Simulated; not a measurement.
Worked calculation: MOS capacitor with interface traps: C-V stretch-out, conductance peak and subthreshold swing. Computed by a small Python program that keeps every step. Command: `OMP_NUM_THREADS=1 python calculate.py 3013370 3013371 out.jsonl mostraps walk`. One thread of a shared host (Intel(R) Xeon(R) Processor @ 2.30GHz), about 0.01 s of CPU time with the checks. Intermediate numbers are printed to about 6 digits and carried at full precision; extremes and crossings named in words are read from the listed rows.

Energies at the interface are counted from the valence band. psi > 0 means bending towards depletion, so the surface potential is +psi. Boltzmann statistics, full ionisation, no quantum confinement. Traps are neutral when filled up to E_n, with a sharp (zero-temperature) occupation.

Inputs (values chosen for the exercise, modelled on InP, with an insulator like SiO2):
```
quantity                              value         unit
gap E_g                                1.34           eV
electron mass m_e                    0.0816          m_0
valleys M_c                               1            -
hole mass m_h                         0.598          m_0
dielectric constant eps_s              12.2            -
doping N                            1.7e+17        cm^-3
insulator constant eps_ox              3.98            -
insulator thickness t_ox                 23           nm
work-function difference phi_ms        -0.6            V
fixed charge N_f                      4e+10        cm^-2
trap density D_0                    8.1e+11  cm^-2 eV^-1
neutrality level E_n                  0.594           eV
capture cross-section sigma           7e-17         cm^2
band bending towards depletion psi     0.61            V
temperature T                           300            K
```

Substrate: p-type. Trap spectrum: flat.

Constants: m_0 = 9.1093837015e-31 kg; k_B = 1.380649e-23 J/K; h = 6.62607015e-34 J s; k_B = 8.617333262e-05 eV/K; eps_0 = 8.8541878128e-12 F/m; e = 1.602176634e-19 C.

## Substrate and insulator

N_c = 2 M_c (2 pi m_e k_B T/h^2)^(3/2) and N_v = 2 (2 pi m_h k_B T/h^2)^(3/2), masses in units of m_0. n_i = sqrt(N_c N_v) exp(-E_g/2 k_B T); E_F = k_B T ln(N_v/N); phi_B = (k_B T/e) ln(N/n_i); L_D = sqrt(eps_s eps_0 k_B T/(e^2 N)); C_ox = eps_ox eps_0/t_ox.

k_B T = 0.0258520 eV

n_i = 1.44664e+07 cm^-3

bulk E_F = 0.109182 eV

phi_B = 0.599436 V

Debye length L_D = 10.1256 nm

C_ox = 0.153216 microF/cm^2

effective density of states of the majority band = 1.16044e+19 cm^-3

## Charges at the given band bending

With u = psi/k_B T and r = (n_i/N)^2: F = sqrt(exp(-u) + u - 1 + r (exp(u) - u - 1)); Q_s = -sign(u) sqrt(2) eps_s eps_0 (k_B T/e) F/L_D; C_s = (eps_s eps_0/(sqrt(2) L_D)) |1 - exp(-u) + r (exp(u) - 1)|/F; at high frequency, below strong inversion, the terms in r are dropped. D(E) = D_0. E_F at the interface is E_s = E_F + psi; Q_it = -e int from E_n to E_s of D(E) dE; C_it = e D(E_s) (per volt); V_G = phi_ms + psi - (Q_s + Q_it + e N_f)/C_ox.

E_s = 0.719182 eV

Q_s = -0.185400 microC/cm^2

C_s = 0.158693 microF/cm^2

C_s at high frequency = 0.158693 microF/cm^2

D(E_s) = 8.10e+11 cm^-2 eV^-1

Q_it = -0.0162456 microC/cm^2

C_it = 0.129776 microF/cm^2

gate voltage V_G = 1.28426 V

The traps hold negative charge because E_s lies above E_n. Caution: traps deeper than about 24 k_B T and minority carriers reach equilibrium slowly or not at all, so the charges here are limits for very slow sweeps.

## Capacitances, high-low extraction and swing

C_LF = [1/C_ox + 1/(C_s + C_it)]^-1; C_HF = [1/C_ox + 1/C_s(HF)]^-1; high-low estimate D = [(1/C_LF - 1/C_ox)^-1 - (1/C_HF - 1/C_ox)^-1]/e; stretch-out |dV_G/d psi| = 1 + (C_s + C_it)/C_ox; swing factor at this bending (the subthreshold swing when psi lies between phi_B and 2 phi_B) S = ln(10) (k_B T/e)(1 + (C_s(HF) + C_it)/C_ox).

C_LF = 0.100067 microF/cm^2

C_HF = 0.0779532 microF/cm^2

high-low estimate of D = 8.10000e+11 cm^-2 eV^-1

stretch-out = 2.88276

swing factor S = 171.601 mV/decade

The traps add 50.42 mV/decade to the swing, whose thermal limit is 59.5.

## Conductance peak

v = sqrt(3 k_B T/m) with the majority mass; surface density n_s = N exp(-psi/k_B T); tau = 1/(sigma v n_s); for a continuum of levels G_p/omega = C_it ln(1 + omega^2 tau^2)/(2 omega tau), which peaks at omega tau = 1.98, the frequency 1.98/(2 pi tau); potential fluctuations are left out.

v = 1.51032e+07 cm/s

n_s = 9.61391e+06 cm^-3

trap time constant = 98.3862 s

peak frequency = 0.00320296 Hz

peak of G_p/omega = 0.0522182 microF/cm^2

Caution: near and beyond midgap the traps also exchange with the minority band, so this majority-carrier time constant and peak do not apply.

## The C-V curve with and without traps

C/C_ox = 1/(1 + C_ox/(C_s + C_it)) at low frequency; without traps C_it = Q_it = 0; the high-frequency column uses C_s(HF) alone.

Along the curve:
```
psi (V)  E_s (eV)   V_G (V)  V_G, no traps (V)  C_LF/C_ox  C_LF/C_ox, no traps  C_HF/C_ox  D (cm^-2 eV^-1)
-0.0646   0.04458  -1.92132           -1.45596   0.951272             0.949174   0.949174         8.10e+11
0.0129    0.12208  -0.94572           -0.54600   0.871533             0.855848   0.855848         8.10e+11
0.1800    0.28918  -0.09836            0.15983   0.741013             0.668236   0.668236         8.10e+11
0.3500    0.45918   0.49538            0.60957   0.691113             0.581662   0.581662         8.10e+11
0.5200    0.62918   1.02092            0.99112   0.663655             0.529661   0.529661         8.10e+11
0.6890    0.79818   1.50941            1.33646   0.645278             0.492926   0.492926         8.10e+11
0.8590    0.96818   1.97924            1.66230   0.631579             0.464459   0.464459         8.10e+11
1.0300    1.13918   2.43649            1.97472   0.620944             0.441689   0.441335         8.10e+11
1.2000    1.30918   2.89912            2.29335   0.699140             0.596251   0.422151         8.10e+11
```

The same range of bending takes 4.820 V with traps and 3.749 V without: a stretch-out of 28.6 %. The minimum of C_LF/C_ox among these rows rises from 0.442 to 0.621. Fixed charge shifts both curves rigidly by -0.042 V, while the shift from trap charge changes sign where E_s passes E_n. Caution: with a gap of more than 50 k_B T deep traps and minority carriers reach equilibrium slowly or not at all, so this curve is a limit for very slow sweeps.

Checks made by the program: C_s against a finite difference of Q_s (relative difference below 1e-10); C_it against a finite difference of Q_it (relative difference below 1e-10).
